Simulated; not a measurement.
Inside a calculation. Model: transient enhanced diffusion after implantation: plus-n interstitials, dissolving clusters and loss to the surface. Computed by a small Python program that keeps every step. Command: `OMP_NUM_THREADS=1 python calculate.py 3031254 3031255 out.jsonl ted walk`. One thread of a shared host (Intel(R) Xeon(R) Processor @ 2.30GHz), about 0.01 s of CPU time with the checks. Intermediate numbers are printed to about 5 digits and carried at full precision; extremes and crossings named in words are read from the listed rows.

The implant leaves n Q interstitials in clusters at depth R_p. While clusters last they hold the free interstitials at a supersaturation S = C_I/C_I*; interstitials drain to the surface, and the part f_I of the dopant diffusion that uses interstitials speeds up in proportion to S.

Inputs (values chosen for the exercise, modelled on arsenic in silicon):
```
quantity                                        value      unit
dopant prefactor D0                              8.29    cm^2/s
dopant activation energy E                       3.96        eV
interstitial share f_I of the diffusion           0.4         -
prefactor of D_I C_I*                         1.5e+26  1/(cm s)
activation energy of D_I C_I*                     4.9        eV
prefactor S0 of the supersaturation           3.5e-05         -
energy E_S of the supersaturation                1.69        eV
implant dose Q                                2.5e+13    1/cm^2
interstitials kept per ion n                      1.5         -
depth of the damage R_p                            15        nm
surface recombination length L_s                   17        nm
starting width of the dopant profile sigma_0       14        nm
anneal (peak) temperature T                      1050         C
hold time t                                       5.1         s
```

Anneal: isothermal.

Constants: k_B = 8.617333262e-05 eV/K.

## Rates at the anneal temperature

D* = D0 exp(-E/(k_B T)); D_I C_I* = P0 exp(-E_I/(k_B T)); S = 1 + S0 exp(E_S/(k_B T)); flux to the surface J = D_I C_I* (S - 1)/(R_p + L_s); D/D* = f_I S + (1 - f_I)/S, taking vacancies as depleted to 1/S. 1 nm = 1e-7 cm. Temperatures in kelvin are T(C) + 273.15.

equilibrium diffusivity D* = 6.8425e-15 cm^2/s

D_I C_I* = 3.2536e+07 1/(cm s)

supersaturation S = 96.752

flux J = 9.7356e+14 1/(cm^2 s)

enhancement D/D* = 38.707

## Duration and total effect at this temperature

The clusters last tau = n Q/J. If they dissolve fully at this T, the extra budget is (D/D* - 1) D* tau.

duration tau = 0.038518 s

extra budget if complete = 9.9382e-15 cm^2

For f_I S well above 1 this is f_I n Q (R_p + L_s) D*/(D_I C_I*) = 1.01e-14 cm^2, which does not depend on S.

## The anneal

Isothermal: T is constant for the time t. Integrate dN/dt = -J while N > 0 from N = n Q, and d(Dt)/dt = D* (D/D*) while N > 0, D* afterwards; sigma^2 = sigma_0^2 + 2 (Dt).

budget (Dt) with the transient = 4.4835e-14 cm^2

budget without it = 3.4897e-14 cm^2

share of interstitials left = 0

final width sigma = 14.317 nm

width without the transient = 14.247 nm

The clusters are gone before the end. The budget is 1.28 times the equilibrium one. Caution: a constant S is a simplification: real clusters ripen, so S falls during the anneal; extrinsic diffusion, dopant clustering and the effect of the surface on the dopant profile are ignored.

## Complete anneals at different temperatures

Each row is isothermal and lasts just tau = n Q/J; total budget D* (D/D*) tau, equilibrium part D* tau; sigma^2 = sigma_0^2 + 2 (Dt).

Removing all clusters:
```
T (C)           S     tau (s)  total budget (cm^2)  equilibrium part (cm^2)  sigma (nm)
700    1.9784e+04  9.6176e+02           1.9581e-13               2.4743e-17      15.335
750    7.3899e+03  1.4814e+02           1.1323e-13               3.8306e-17      14.787
800    3.0260e+03  2.7163e+01           6.8916e-14               5.6936e-17      14.484
850    1.3419e+03  5.7926e+00           4.3851e-14               8.1694e-17      14.310
900    6.3809e+02  1.4092e+00           2.9011e-14               1.1366e-16      14.206
950    3.2268e+02  3.8483e-01           1.9869e-14               1.5393e-16      14.141
1000   1.7238e+02  1.1637e-01           1.4036e-14               2.0356e-16      14.100
1050   9.6752e+01  3.8518e-02           1.0202e-14               2.6356e-16      14.073
1100   5.6816e+01  1.3819e-02           7.6144e-15               3.3489e-16      14.054
```

tau falls by a factor 70000 from the first row to the last, with an activation energy near E_I - E_S = 3.21 eV. The total budget goes from 1.96e-13 to 7.61e-15 cm^2: a hotter anneal gives less diffusion, as D*/(D_I C_I*) falls with an energy E_I - E = 0.94 eV. This is why damage is removed hot and fast.

Checks made by the program: budget against direct integration (relative difference below 1e-10).
